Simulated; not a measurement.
Worked calculation: carrier lifetime from Shockley-Read-Hall, radiative, Auger and surface recombination. Computed by a small Python program that keeps every step. Command: `OMP_NUM_THREADS=1 python calculate.py 3024525 3024526 out.jsonl lifetime walk`. One thread of a shared host (Intel(R) Xeon(R) Processor @ 2.30GHz), about 0.01 s of CPU time with the checks. Intermediate numbers are printed to about 6 digits and carried at full precision; extremes and crossings named in words are read from the listed rows.

Energies are counted from the top of the valence band. Boltzmann statistics, full ionisation, and equal excess densities of electrons and holes.

Inputs (values chosen for the exercise, with bands modelled on ZnSe): gap E_g = 2.66 eV; electron mass m_e = 0.148 m_0; valleys M_c = 1; hole mass m_h = 0.74 m_0; temperature T = 300 K; doping N = 3.9e+14 cm^-3; trap level E_t = 1.3 eV; trap density N_t = 3.1e+13 cm^-3; electron cross-section sigma_n = 2.7e-15 cm^2; hole cross-section sigma_p = 1.7e-15 cm^2; radiative coefficient B = 1.2e-10 cm^3/s; Auger coefficient C_n = 1.3e-31 cm^6/s; Auger coefficient C_p = 5.8e-31 cm^6/s; excess density dn = 2.1e+12 cm^-3; generation rate G = 8e+20 cm^-3 s^-1; diffusion coefficient D = 3 cm^2/s.

Doping: n-type. Surface term: none.

Constants: m_0 = 9.1093837015e-31 kg; k_B = 1.380649e-23 J/K; h = 6.62607015e-34 J s; k_B = 8.617333262e-05 eV/K.

## Equilibrium densities

N_c = 2 M_c (2 pi m_e k_B T/h^2)^(3/2) and N_v = 2 (2 pi m_h k_B T/h^2)^(3/2), masses in units of m_0. n_i = sqrt(N_c N_v) exp(-E_g/2 k_B T); majority density N/2 + sqrt(N^2/4 + n_i^2), minority density n_i^2 over it.

N_c = 1.42878e+18 cm^-3

N_v = 1.59742e+19 cm^-3

n_i = 2.16858e-04 cm^-3

n_0 = 3.90e+14 cm^-3

p_0 = 1.20583e-22 cm^-3

## Capture times and SRH densities

v = sqrt(3 k_B T/m) with m_e or m_h; tau_n0 = 1/(sigma_n v_n N_t), tau_p0 = 1/(sigma_p v_p N_t); n1 = N_c exp(-(E_g - E_t)/k_B T), p1 = N_v exp(-E_t/k_B T).

v_n = 3.03590e+07 cm/s

v_p = 1.35770e+07 cm/s

tau_n0 = 3.93538e-07 s

tau_p0 = 1.39761e-06 s

n1 = 2.03222e-05 cm^-3

p1 = 0.00231409 cm^-3

n1 and p1 are both far below the doping: the level acts as a deep recombination centre.

## Lifetimes at the given injection

With n = n_0 + dn, p = p_0 + dn and U/dn = 1/tau: (n p - n_i^2)/dn = n_0 + p_0 + dn = s; 1/tau_SRH = s/[tau_p0 (n + n1) + tau_n0 (p + p1)]; 1/tau_rad = B s; 1/tau_Aug = (C_n n + C_p p) s; the rates add. Radiative efficiency = tau_eff/tau_rad; effective diffusion length = sqrt(D tau_eff).

tau_SRH at dn = 1.39972e-06 s

tau_rad at dn = 2.12531e-05 s

tau_Aug at dn = 48.8661 s

effective lifetime at dn = 1.31323e-06 s

radiative efficiency at dn = 0.0617902

effective diffusion length at dn = 19.8487 micrometre

SRH recombination carries 94 % of the rate; dn/N = 0.0054 is low injection.

## Steady state under generation

dn solves dn/tau_eff(dn) = G (60 bisections in ln dn between 1e-2 and 1e22 cm^-3); the splitting of the quasi-Fermi levels is k_B T ln(n p/n_i^2).

steady excess density = 1.04451e+15 cm^-3

lifetime in the steady state = 1.30564e-06 s

quasi-Fermi splitting under G = 2.23244 eV

The splitting, an upper bound for e V_oc, is 84 % of the gap.

## Lifetime against injection

Rows stop below half the smaller effective density of states.

Lifetimes (s):
```
dn (cm^-3)          SRH    radiative        Auger    effective  radiative efficiency  fastest channel
1.00e+10    1.39762e-06  2.13670e-05  5.05656e+01  1.31182e-06              0.061395              SRH
1.00e+11    1.39771e-06  2.13620e-05  5.04903e+01  1.31188e-06              0.061412              SRH
1.00e+12    1.39862e-06  2.13129e-05  4.97480e+01  1.31249e-06              0.061582              SRH
1.00e+13    1.40745e-06  2.08333e-05  4.32526e+01  1.31838e-06              0.063282              SRH
1.00e+14    1.47793e-06  1.70068e-05  1.67692e+01  1.35976e-06              0.079954              SRH
1.00e+15    1.68073e-06  5.99520e-06  9.45740e-01  1.31272e-06              0.218961              SRH
1.00e+16    1.77638e-06  8.02053e-07  1.34597e-02  5.52542e-07              0.688909        radiative
1.00e+17    1.78962e-06  8.30096e-08  1.40198e-04  7.92851e-08              0.955132        radiative
```

tau_SRH goes from 1.40e-6 s at low injection (the minority capture time, 1.40e-6 s) to 1.79e-6 s in the last row; at high injection it tends to tau_n0 + tau_p0 = 1.79e-6 s. Ruling channel by row: SRH from 1e10, radiative from 1e16 cm^-3.

## Where in the gap a trap does harm

Low injection: tau = [tau_p0 (n_0 + n1) + tau_n0 (p_0 + p1)]/(n_0 + p_0). Depleted region (n = p = 0): generation lifetime tau_g = (tau_p0 n1 + tau_n0 p1)/n_i. n1 = N_c exp(-(E_g - E_t)/k_B T), p1 = N_v exp(-E_t/k_B T).

The same trap at other energies:
```
E_t (eV)  SRH lifetime (s)  generation lifetime (s)
0.160          3.44696e-05              5.94771e+13
0.399          1.40081e-06              5.74548e+09
0.665          1.39761e-06              1.95309e+05
0.931          1.39761e-06              6.63926e+00
1.197          1.39761e-06              2.25694e-04
1.330          1.39761e-06              1.73386e-06
1.463          1.39761e-06              7.16981e-05
1.729          1.39761e-06              2.10894e+00
1.995          1.39761e-06              6.20394e+04
2.261          1.39863e-06              1.82503e+09
2.500          1.19028e-05              1.88927e+13
```

The SRH lifetime (other channels left aside) stays within 10 % of its least value, among these rows, from E_t = 0.399 to 2.261 eV. The generation lifetime has a sharp minimum, among these rows at 1.33 eV and exactly at 1.345 eV, where tau_p0 n1 = tau_n0 p1, since generation needs two thermal jumps and the larger one rules.

Checks made by the program: n1 p1 = n_i^2 (relative difference below 1e-10).
